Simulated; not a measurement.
Inside a calculation. Model: sheet resistance and Hall data of a diffused or implanted layer. Computed by a small Python program that keeps every step. Command: `OMP_NUM_THREADS=1 python calculate.py 3010743 3010744 out.jsonl layer walk`. One thread of a shared host (Intel(R) Xeon(R) Processor @ 2.30GHz), about 0.01 s of CPU time with the checks. Intermediate numbers are printed to about 6 digits and carried at full precision; extremes and crossings named in words are read from the listed rows.

Carriers are taken equal to the net active doping down to the junction (full ionisation, which deep dopants in wide-gap hosts do not reach; no spill-over, no depletion), and the Hall factor is 1.

Inputs (values chosen for the exercise, modelled on aluminium in 4H-SiC): mu_min = 16.1 cm^2/(V s); mu_max = 127 cm^2/(V s); N_ref = 1.7e+19 1/cm^3; exponent alpha = 0.34; peak concentration N_0 = 2e+19 1/cm^3; length scale l = 900 nm; background doping N_B (opposite type) = 6.4e+15 1/cm^3; probe current I = 0.5 mA; magnetic field B = 1 T.

Profile: Gaussian at the surface. Activation: complete.

Constants: e = 1.602176634e-19 C.

## Dose and junction depth

N(x) = N_0 exp(-x^2/l^2), dose N_0 l sqrt(pi)/2, junction x_j = l sqrt(ln(N_0/N_B)).

dose = 1.59521e+15 1/cm^2

junction depth x_j = 2553.08 nm

## Profile

Mobility mu = mu_min + (mu_max - mu_min)/(1 + (N_t/N_ref)^alpha), N_t = active doping + N_B; carriers n = active doping - N_B, all dopants active. sigma = e n mu.

Depth, doping, carriers, mobility and conductivity at 2, 10, 20, 35, 50, 65, 80, 90 and 98 % of the layer:
```
x (nm)    N (1/cm^3)   n (1/cm^3)  mu (cm^2/(V s))  sigma (S/cm)
51.06    1.99357e+19  1.99293e+19           70.046   2.23658e+02
255.31   1.84536e+19  1.84472e+19           70.773   2.09176e+02
510.62   1.44956e+19  1.44892e+19           73.048   1.69575e+02
893.58   7.46296e+18  7.45656e+18           79.252   9.46805e+01
1276.54  2.67496e+18  2.66856e+18           88.409   3.77995e+01
1659.50  6.67507e+17  6.61107e+17           99.251   1.05128e+01
2042.46  1.15965e+17  1.09565e+17          109.542   1.92292e+00
2297.77  2.95258e+16  2.31258e+16          114.839   4.25496e-01
2502.02  8.80189e+15  2.40189e+15          117.663   4.52796e-02
```

The mobility varies by a factor 1.7 across these points and the conductivity by 4940.

## Sheet values

Integrals from x_0 (0 unless stated) to x_j by the midpoint rule on 400 even intervals: 1/R_s = e int n mu dx; sheet density n_s = int n dx; Hall sheet density (int n mu dx)^2/int n mu^2 dx; Hall mobility int n mu^2 dx/int n mu dx. Mean conductivity 1/(R_s x_j); mean mobility 1/(e n_s R_s).

sheet resistance R_s = 52.5173 ohm

sheet density n_s = 1.59348e+15 1/cm^2

mean mobility = 74.5832 cm^2/(V s)

Hall sheet density = 1.58283e+15 1/cm^2

Hall mobility = 75.0849 cm^2/(V s)

mean conductivity 1/(R_s x_j) = 74.5818 S/cm

Carriers amount to 99.9 % of the dose. A Hall measurement weights the mobile tail and reports 99.3 % of n_s.

## What the probes read

Collinear four-point probe on a large thin layer: V = I R_s ln(2)/pi. Van der Pauw on a symmetric sample: R = R_s ln(2)/pi as well. Hall voltage V_H = I B/(e x Hall sheet density); tangent of the Hall angle V_H/(I R_s).

four-point voltage = 5.79359 mV

Hall voltage = 0.197163 mV

tangent of the Hall angle = 0.00750849

## Shortcuts against the integral

Shortcuts: R_s = 1/(e Q mu) with the dose Q and the mobility at the (active) peak concentration; 1/(e n_s mu) with mu at N_t = n_s/x_j + N_B; 1/(e Q mu_max).

Sheet resistances:
```
method                                   R_s (ohm)  deviation (%)
integral                                   52.5173         0.0000
dose, mobility at the peak                 55.8829         6.4085
n_s, mobility at the mean concentration    48.4192        -7.8033
dose, mu_max                               30.8084       -41.3368
```

The closest shortcut is «dose, mobility at the peak» (+6.4 %). The peak mobility is the lowest in the layer, so with full activation it overestimates R_s.

## Stripping the layer step by step

After removing a depth d the integrals start at d. Differences between neighbouring rows give the local conductivity -d(1/R_s)/dx at the middle of the slice (the last slice uses one more step, not listed).

Differential sheet resistance:
```
removed d (nm)  R_s (ohm)  slice conductivity (S/cm)  sigma at mid-slice (S/cm)
0                   52.52                    218.993                    220.266
260                 74.92                    189.787                    190.569
520                118.86                    142.334                    142.432
780                212.21                     92.093                     91.667
1040               431.41                     51.150                     50.535
1300              1012.09                     24.214                     23.686
1560              2789.48                      9.670                      9.337
1820              9338.93                      3.196                      3.033
```

R_s doubles after removing between 260 and 520 nm of a layer 2550 nm deep, so half the current flows above that depth. Where sigma exceeds a tenth of its largest listed value, the slice values agree with it within 3 %.

Checks made by the program: conductance integral against adaptive quadrature (relative difference 7e-09).
